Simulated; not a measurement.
# Ellingham lines: oxide stability, oxygen pressures, gas ratios and reactions at interfaces, step by step

A worked calculation. Computed by a small Python program that keeps every step. Command: `OMP_NUM_THREADS=1 python calculate.py 3029747 3029748 out.jsonl elling walk`. One thread of a shared host (Intel(R) Xeon(R) Processor @ 2.30GHz), about 0.01 s of CPU time with the checks. Intermediate numbers are printed to about 6 digits and carried at full precision; extremes and crossings named in words are read from the listed rows.

dG = dH - T dS with constant dH and dS, pure solids at unit activity unless said otherwise, pressures in bar. The gas reaction is 2 CO + O2 -> 2 CO2. Melting, changes of phase, lower oxides and carbides, which would bend or add lines, are left out.

Inputs (values chosen for the exercise, modelled on Cr2O3 (oxide 1) and SiO2 (oxide 2)):
```
quantity                                        value       unit
dH of oxide 1                                  -739.5  kJ/mol O2
dS of oxide 1                                    -170  J/(mol K)
dH of oxide 2                                  -902.9  kJ/mol O2
dS of oxide 2                                    -175  J/(mol K)
dH of the gas reaction                           -565  kJ/mol O2
dS of the gas reaction                           -174  J/(mol K)
metal atoms per O2 in oxide 1, n             1.333333          -
activity of metal 1 in an alloy               0.00029          -
temperature T                                    1000          K
gas ratio supplied, reducing over oxidising     11000          -
dH of 2 C + O2 -> 2 CO                           -223  kJ/mol O2
dS of 2 C + O2 -> 2 CO                            175  J/(mol K)
```

Reactions per mole of O2: 4/3 Cr + O2 -> oxide 1; Si + O2 -> oxide 2. Gas buffer: CO/CO2.

Constants: R = 8.314462618 J/(mol K).

## Free energies and dissociation pressures

dG = dH - T dS; metal and oxide coexist at log10 p(O2) = dG/(R T ln 10).

dG of oxide 1 = -569.5 kJ/mol O2

dG of oxide 2 = -727.9 kJ/mol O2

log10 p(O2) of oxide 1 = -29.7470

log10 p(O2) of oxide 2 = -38.0209

Oxide 2 lies lower, so its metal takes oxygen from the other oxide. Such pressures are far below any vacuum and are set only by buffers.

## Displacement at an interface

Metal 2 + oxide 1 -> metal 1 + oxide 2 has dG_x = dG_2 - dG_1 per mole of O2 moved. With metal 1 dissolved at activity a the reaction gains n R T ln a; it is at equilibrium for log10 a* = -dG_x/(n R T ln 10). The lines cross at T_x = (dH_2 - dH_1)/(dS_2 - dS_1).

dG_x, pure metals = -158.4 kJ/mol O2

dG_x at the activity a = -248.702 kJ/mol O2

log10 a* = 6.20536

Crossing temperature T_x: none between 300 and 2500 K

Metal 2 reduces oxide 1 at any activity of metal 1 up to 1, since a* is not below 1: an interlayer of oxide 2 grows. Compounds of the two metals and mixed oxides are left out and can change the verdict.

## The gas buffer

log10 p(O2) of the gas = dG_gas/(R T ln 10) - 2 log10(ratio); an oxide is in equilibrium with the ratio log10 r* = (dG_gas - dG_oxide)/(2 R T ln 10).

dG of the gas reaction = -391 kJ/mol O2

log10 p(O2) of the gas = -28.5061

log10 r* of oxide 1 = 4.66185

log10 r* of oxide 2 = 8.79875

The gas oxidises both metals. The window for selective oxidation is 4.14 decades of the ratio wide. Caution: at 1 bar of CO this gas lies below the carbon line and would drop soot, so the ratio cannot be held.

## Temperature at which the supplied gas reduces oxide 1; reduction by carbon

With r* the gas ratio in equilibrium with oxide 1 (a higher ratio reduces it), r* = ratio at T_r = (dH_gas - dH_1)/(dS_gas - dS_1 + 2 R ln ratio), given only if between 300 and 2500 K. Carbon reduces oxide 1 at 1 bar of CO above T_C = (dH_C - dH_1)/(dS_C - dS_1); log10 p(CO) at T = (dG_1 - dG_C)/(2 R T ln 10).

T_r: 1158 K

T_C = 1497.10 K

log10 p(CO) = -4.47903

The CO line falls with T because the reaction makes gas, while oxide lines rise, so they cross. Pumping CO down to 1e-6 bar lowers T_C to 899 K.

## The diagram

dG = dH - T dS for each reaction; the gas line is dG_gas - 2 R T ln(ratio), that is R T ln p(O2) of the supplied gas; the ratio in equilibrium with an oxide is log10 r* = (dG_gas - dG_oxide)/(2 R T ln 10).

Lines (kJ/mol O2):
```
T (K)  oxide 1  oxide 2  supplied gas  log10 r* 1  log10 r* 2
500     -654.5  -815.40      -555.371     9.21923     17.6236
650     -629.0  -789.15      -552.483     7.11583     13.5506
800     -603.5  -762.90      -549.594     5.80120     11.0050
950     -578.0  -736.65      -546.706     4.90171      9.2632
1100    -552.5  -710.40      -543.817     4.24754      7.9965
1250    -527.0  -684.15      -540.929     3.75037      7.0338
1400    -501.5  -657.90      -538.040     3.35974      6.2774
1600    -467.5  -622.90      -534.189     2.95283      5.4894
```

Oxide 1 is stable up to and reduced beyond a temperature between 1100 and 1250 K. Oxide 2 is stable in the supplied gas at all these T. The gap of log10 r* between the oxides goes from 8.4 to 2.5 decades: it is the difference in dG over 2 R T ln 10. Caution: where the gas line lies below dH_C - T dS_C, the line of 2 C + O2 -> 2 CO, as it does in the colder rows at least, a gas at 1 bar of CO would drop soot.

Checks made by the program: the equilibrium ratio against the equilibrium constant of the reduction (relative difference below 1e-10).
